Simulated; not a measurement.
What moves the results: k.p theory built from an empirical-pseudopotential calculation at Gamma. A value that a table varies takes the place of the one given here.

Empirical pseudopotential on the fcc lattice, atoms at +/- tau, tau = a (1,1,1)/8, no spin-orbit coupling. H(G,G') = c (2 pi/a)^2 |k + G|^2 delta + VS(q) cos(q.tau) + i VA(q) sin(q.tau), q = G - G', c = hbar^2/2m0; k and G in units of 2 pi/a; VS at |q|^2 = 3, 8, 11 and VA at 3, 4, 11, in rydberg, zero elsewhere. The basis is fixed: all 65 G with |G|^2 up to Gcut. Energies are counted from the fourth level at Gamma.

k.p in the lowest n states at Gamma: H_nm = (E_n + c k^2) delta + 2 c k.<n|G|m>, k in 1/angstrom; with all states of the basis it is exact.

Empirical pseudopotential on the fcc lattice, atoms at +/- tau, tau = a (1,1,1)/8, no spin-orbit coupling. H(G,G') = c (2 pi/a)^2 |k + G|^2 delta + VS(q) cos(q.tau) + i VA(q) sin(q.tau), q = G - G', c = hbar^2/2m0; k and G in units of 2 pi/a; VS at |q|^2 = 3, 8, 11 and VA at 3, 4, 11, in rydberg, zero elsewhere. The basis holds all G with |G|^2 up to a cut-off. Energies are counted from the fourth level at Gamma.

For a multiplet A of d_A states, W(B) = (4 c/(3 d_A)) sum over n in A, m in B and i = x, y, z of |<n|G_i|m>|^2 (G in 1/angstrom, <n|G_i|m> = sum_G c_n(G)* G_i c_m(G)); the mean inverse mass of A is 1 + sum_B W(B)/(E_A - E_B). Multiplets with W = 0 are left out.

Valence parameters: D(u) = c + 4 c^2 sum_m <n|u.G|m><m|u.G|n'>/(0 - E_m) on the valence triplet, in units of c, has eigenvalues L, M, M along [100] and (L + 2M + 2N)/3, (L + 2M - N)/3 twice along [111]; g1 = -(L + 2M)/3, g2 = -(L - M)/6, g3 = -N/6.

Constants: hbar^2/2m0 = 3.80998211 eV angstrom^2; Ry = 13.60569312 eV.

Inputs chosen for the exercise (near those of ZnSe; not measured data):

| symbol | value | unit | meaning |
|---|---|---|---|
| a | 5.637 | angstrom | lattice constant |
| VS | (-0.227, 0.029, 0.061) | Ry | symmetric form factors |
| VA | (0.176, 0.123, 0.031) | Ry | antisymmetric form factors |
| Gcut | 16 | (2 pi/a)^2 | largest \|G\|^2 of the fixed basis |
| VS3 | -0.227 | Ry |  |
| VS8 | 0.029 | Ry |  |
| VS11 | 0.061 | Ry |  |
| VA3 | 0.176 | Ry |  |
| VA4 | 0.123 | Ry |  |
| VA11 | 0.031 | Ry |  |

## How many bands a k.p model needs: band 5 from Gamma to K

Band 5 (counted from below) at k = f (0.75, 0.75, 0) 2 pi/a; n ends on whole multiplets.

Energies (eV):

| f | n = 8 | n = 15 | n = 27 | n = 65 (exact) |
|---|---|---|---|---|
| 0.000 | 3.042 | 3.042 | 3.042 | 3.042 |
| 0.125 | 3.450 | 3.444 | 3.440 | 3.440 |
| 0.250 | 4.277 | 4.226 | 4.215 | 4.213 |
| 0.375 | 5.148 | 4.992 | 4.966 | 4.963 |
| 0.500 | 6.013 | 5.625 | 5.581 | 5.574 |
| 0.625 | 6.929 | 5.933 | 5.891 | 5.873 |
| 0.750 | 7.946 | 5.763 | 5.731 | 5.691 |
| 0.875 | 9.092 | 5.419 | 5.372 | 5.307 |
| 1.000 | 10.384 | 5.105 | 5.022 | 4.928 |

With n = 8 the band stays within 0.05 eV of the exact one up to f = 0.125 (error at K: +5.456 eV). With n = 15 the band stays within 0.05 eV of the exact one up to f = 0.375 (error at K: +0.177 eV). With n = 27 the band stays within 0.05 eV of the exact one up to f = 0.750 (error at K: +0.094 eV). A smaller basis can only raise a level. The exact band has its minimum on these points at f = 0.000; n = 8 puts it at f = 0.000.

## Convergence with the plane-wave basis

E_s is the lowest empty singlet, Ep its W to the valence triplet, m its mass.

Results:

| cut-off | plane waves | E_s (eV) | Ep (eV) | m (m0) | g1 | g2 | g3 |
|---|---|---|---|---|---|---|---|
| 8 | 27 | 3.100 | 13.46 | 0.1891 | 2.02 | 0.50 | 0.87 |
| 11 | 51 | 2.992 | 14.17 | 0.1766 | 2.19 | 0.62 | 0.89 |
| 12 | 59 | 3.036 | 14.22 | 0.1784 | 2.23 | 0.59 | 0.91 |
| 16 | 65 | 3.042 | 14.26 | 0.1783 | 2.24 | 0.59 | 0.90 |
| 19 | 89 | 3.048 | 14.27 | 0.1787 | 2.24 | 0.59 | 0.90 |
| 20 | 113 | 3.069 | 14.26 | 0.1798 | 2.24 | 0.59 | 0.90 |
| 24 | 137 | 3.072 | 14.25 | 0.1801 | 2.24 | 0.58 | 0.90 |

Against the last row, E_s errs most, by -0.080 eV, at cut-off 11, and by -0.004 eV in the last row but one. Ep varies by 5.6 % over the table and m by 6.9 %: the mass, near E_s/Ep, inherits the errors of both. Local form factors fix the converged values only roughly. The gap is a difference of two levels, so it need not converge steadily, and here it does not.

## What each form factor does (empirical-pseudopotential levels)

Lowest empty singlet and triplet at Gamma and the valence width there (fixed basis); lowest empty level at X = (1,0,0) and L = (1/2,1/2,1/2) from the valence top, these levels and that top with all |k + G|^2 up to 21. Singlet and triplet count orbital degeneracy. VS3 is VS at |q|^2 = 3, and so on. The row for a keeps the form factors fixed, so it is no model of a real expansion, which changes them too. Each row changes one parameter from the base and keeps the others.

Results:

| case | singlet (eV) | triplet (eV) | X (eV) | L (eV) | width (eV) |
|---|---|---|---|---|---|
| base | 3.042 | 7.326 | 4.052 | 4.388 | 13.266 |
| a = 5.693 angstrom | 3.149 | 7.352 | 4.197 | 4.490 | 13.049 |
| VS3 = -0.237 Ry | 3.172 | 7.461 | 4.305 | 4.538 | 13.317 |
| VS8 = 0.019 Ry | 2.801 | 7.476 | 4.118 | 4.299 | 13.538 |
| VS11 = 0.051 Ry | 2.698 | 7.294 | 3.881 | 4.189 | 13.528 |
| VA3 = 0.166 Ry | 2.903 | 7.178 | 3.811 | 4.267 | 13.187 |
| VA4 = 0.113 Ry | 2.954 | 7.071 | 3.975 | 4.144 | 13.163 |
| VA11 = 0.021 Ry | 3.335 | 7.306 | 4.166 | 4.521 | 13.077 |

The largest shifts from the base row, up to three for each result and ties (the steps differ in size, so this ranks the rows, not the parameters). singlet (eV): VS11 -0.344, VA11 +0.293, VS8 -0.241. triplet (eV): VA4 -0.256, VS8 +0.149, VA3 -0.148. X (eV): VS3 +0.254, VA3 -0.241, VS11 -0.171. L (eV): VA4 -0.244, VS11 -0.199, VS3 +0.150. width (eV): VS8 +0.272, VS11 +0.262, a -0.217.

A small program; command `OMP_NUM_THREADS=1 python calculate.py 1081391 1081392 out.jsonl`; about 0.4 s on one thread of a shared Intel(R) Xeon(R) Processor @ 2.30GHz.
